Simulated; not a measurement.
Inside a calculation. Model: gas equilibrium in the Si-H-Cl system over solid silicon: deposition, etching and selectivity. Computed by a small Python program that keeps every step. Command: `OMP_NUM_THREADS=1 python calculate.py 3004261 3004262 out.jsonl sicl walk`. One thread of a shared host (Intel(R) Xeon(R) Processor @ 2.30GHz), about 0.2 s of CPU time with the checks. Intermediate numbers are printed to about 5 digits and carried at full precision; extremes and crossings named in words are read from the listed rows.

Ideal gas over pure silicon; species H2, HCl, SiCl4, SiHCl3, SiH2Cl2, SiCl2; Cl2 and SiH4 are negligible. Pressures in bar.

Inputs (values chosen for the exercise, modelled on the Si-H-Cl system):
```
quantity,value,unit
temperature T,1460,K
pressure p,1,bar
source per H2 in the feed y_s,0.0067,-
HCl per H2 in the feed y_h,0.0044,-
start: log10 p(HCl)/bar,1.5,-
largest number of steps,6,-
```

Silicon source: SiH2Cl2.

dH of formation from Si, H2, Cl2 (kJ/mol): HCl -94.8, SiCl4 -660.4, SiHCl3 -496.3, SiH2Cl2 -324.6, SiCl2 -170.1

dS of formation (J/(mol K)): HCl 5.95, SiCl4 -123, SiHCl3 -106, SiH2Cl2 -94, SiCl2 36.2

Constants: R = 8.314462618 J/(mol K).

## Equilibrium constants

K_i = exp[-(dH_i - T dS_i)/(R T)]. Eliminating Cl2 with HCl, a species SiH_a Cl_c has p = K_i K_HCl^(-c) p(HCl)^c p(H2)^((a - c)/2) =: Q_i p(HCl)^c p(H2)^((a - c)/2).

log10 K_i: HCl 3.702, SiCl4 17.202, SiHCl3 12.219, SiH2Cl2 6.703, SiCl2 7.976

log10 Q_i: SiCl4 2.3924, SiHCl3 1.1119, SiH2Cl2 -0.7017, SiCl2 0.5716

## Ratios in the feed

Per H2: Cl = 2 y_s + y_h, H = 2 + 2 y_s + y_h, Si = y_s. Cl/H is conserved; Si/Cl is not.

Cl/H = 0.0088215

Si/Cl in the feed = 0.37640

## Solving for the gas

Two unknowns: for a trial p(HCl), p(H2) follows from the sum of pressures = p; the residual is r = log10[(sum c p)/(2 p(H2) + sum a p)] - log10(Cl/H), the sums running over all species with c chlorine and a hydrogen atoms, HCl included. Newton steps in log10 p(HCl) with a backward difference of 1e-6; where no p(H2) fits (a dash) the trial is lowered by 0.5 and later steps stay below it, by halving; the larger root for p(H2) is taken; stop at |r| < 1e-10.

Iteration:
```
step,log10 p(HCl),p(H2) (bar),residual r
1,1.5,-,-
2,1.0,-,-
3,0.5,-,-
4,0.0,-,-
5,-0.5,-,-
6,-1.0,0.79593,1.4255
```

partial pressures (bar): H2 0, HCl 0, SiCl4 0, SiHCl3 0, SiH2Cl2 0, SiCl2 0

converged (1 yes, 0 no) = 0

Not converged within the cap (the zero pressures are placeholders, not results): the start lies far too high, where HCl and the chlorosilanes alone exceed the total pressure, and the steps were spent walking down.

Reruns converge with start: log10 p(HCl)/bar = -2.0; or with largest number of steps = 60.
